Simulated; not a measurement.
MOS capacitor with interface traps: C-V stretch-out, conductance peak and subthreshold swing. Which input was changed? Computed by a small Python program. Command: `OMP_NUM_THREADS=1 python calculate.py 3007777 3007778 out.jsonl mostraps which`. One thread of a shared host (Intel(R) Xeon(R) Processor @ 2.30GHz), about 0.06 s of CPU time with the checks.

Energies at the interface are counted from the valence band. psi > 0 means bending towards depletion, so the surface potential is -psi. Boltzmann statistics, full ionisation, no quantum confinement. Traps are neutral when filled up to E_n, with a sharp (zero-temperature) occupation.

Inputs (values chosen for the exercise, modelled on 4H-SiC, with an insulator like SiO2):
```
quantity                              value         unit
gap E_g                                3.24           eV
electron mass m_e                     0.403          m_0
valleys M_c                               3            -
hole mass m_h                          2.07          m_0
dielectric constant eps_s              9.61            -
doping N                            1.9e+17        cm^-3
insulator constant eps_ox              3.95            -
insulator thickness t_ox                 21           nm
work-function difference phi_ms       -0.52            V
fixed charge N_f                    1.7e+10        cm^-2
trap density D_0                    1.1e+12  cm^-2 eV^-1
neutrality level E_n                   1.91           eV
capture cross-section sigma           5e-16         cm^2
band bending towards depletion psi     0.66            V
temperature T                           350            K
```

Substrate: n-type. Trap spectrum: flat.

Constants: m_0 = 9.1093837015e-31 kg; k_B = 1.380649e-23 J/K; h = 6.62607015e-34 J s; k_B = 8.617333262e-05 eV/K; eps_0 = 8.8541878128e-12 F/m; e = 1.602176634e-19 C.

Method:
- N_c = 2 M_c (2 pi m_e k_B T/h^2)^(3/2) and N_v = 2 (2 pi m_h k_B T/h^2)^(3/2), masses in units of m_0.
- n_i = sqrt(N_c N_v) exp(-E_g/2 k_B T); E_F = E_g - k_B T ln(N_c/N); phi_B = (k_B T/e) ln(N/n_i); L_D = sqrt(eps_s eps_0 k_B T/(e^2 N)); C_ox = eps_ox eps_0/t_ox.
- With u = psi/k_B T and r = (n_i/N)^2: F = sqrt(exp(-u) + u - 1 + r (exp(u) - u - 1)); Q_s = +sign(u) sqrt(2) eps_s eps_0 (k_B T/e) F/L_D; C_s = (eps_s eps_0/(sqrt(2) L_D)) |1 - exp(-u) + r (exp(u) - 1)|/F; at high frequency, below strong inversion, the terms in r are dropped.
- D(E) = D_0.
- E_F at the interface is E_s = E_F - psi; Q_it = -e int from E_n to E_s of D(E) dE; C_it = e D(E_s) (per volt); V_G = phi_ms - psi - (Q_s + Q_it + e N_f)/C_ox.
- C_LF = [1/C_ox + 1/(C_s + C_it)]^-1; C_HF = [1/C_ox + 1/C_s(HF)]^-1; high-low estimate D = [(1/C_LF - 1/C_ox)^-1 - (1/C_HF - 1/C_ox)^-1]/e; stretch-out |dV_G/d psi| = 1 + (C_s + C_it)/C_ox; swing factor at this bending (the subthreshold swing when psi lies between phi_B and 2 phi_B) S = ln(10) (k_B T/e)(1 + (C_s(HF) + C_it)/C_ox).
- v = sqrt(3 k_B T/m) with the majority mass; surface density n_s = N exp(-psi/k_B T); tau = 1/(sigma v n_s); for a continuum of levels G_p/omega = C_it ln(1 + omega^2 tau^2)/(2 omega tau), which peaks at omega tau = 1.98, the frequency 1.98/(2 pi tau); potential fluctuations are left out.

Problem. One of these inputs alone was changed, within the range given: trap density D_0 (5.5e+11 to 2.2e+12); band bending towards depletion psi (0.33 to 1.32); temperature T (175 to 500); capture cross-section sigma (2.5e-16 to 1e-15). Which one, and to what value?

Results:
```
run     peak of G_p/omega (microF/cm^2)  swing factor S (mV/decade)  peak frequency (Hz)
before                       0.07091367                    202.7338            0.1865806
after                        0.09734512                    230.1258            0.1865806
```

Solution.

Each candidate set to reproduce peak of G_p/omega, and what it then gives:
```
candidate                                   range searched  value needed  swing factor S (mV/decade)  peak frequency (Hz)
trap density D_0 (cm^-2 eV^-1)          5.5e+11 to 2.2e+12      1.510e12                      230.13              0.18658
band bending towards depletion psi (V)        0.33 to 1.32     no effect                           -                    -
temperature T (K)                               175 to 500     no effect                           -                    -
capture cross-section sigma (cm^2)        2.5e-16 to 1e-15     no effect                           -                    -
```

Only trap density D_0 fits every result: it went from 1.1e+12 to 1.51e12 cm^-2 eV^-1. No other candidate reaches the first result within its range.

Caution: traps deeper than about 24 k_B T and minority carriers reach equilibrium slowly or not at all, so the charges here are limits for very slow sweeps.
